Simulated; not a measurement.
Interface traps by the conductance method, a continuum of levels: one step of the calculation.

MOS capacitor on an n-type substrate; psi is the band bending, negative in depletion; only majority carriers are counted. The traps exchange electrons with the conduction band; their admittance lies in parallel with Cd, and that pair in series with Cox and Rs. w = 2 pi f.

Task. What the bridge reads. Z = Rs + 1/(i w Cox) + 1/(Gp + i w Cp); the bridge reads 1/Z = Gm + i w Cm.

Values chosen for this exercise:
```
symbol,value,unit,meaning
Rs,0,ohm cm^2,series resistance times area
f,57,Hz,signal frequency
```

Cox = 1438.8055 nF/cm^2
Gp/w = 7.6346513 nF/cm^2
Cp = 98.400747 nF/cm^2

Give: Cm; Gm/w.

Result.

Cm = 92.135 nF/cm^2
Gm/w = 6.6883 nF/cm^2

Range of the model: In a narrow-gap semiconductor minority carriers respond as well once the bending nears the inversion point; they are left out.

Computed by a small program: `OMP_NUM_THREADS=1 python calculate.py 2030044 2030045 out.jsonl`, one thread of a shared Intel Xeon 2.30GHz, about 0.01 s for the whole run.
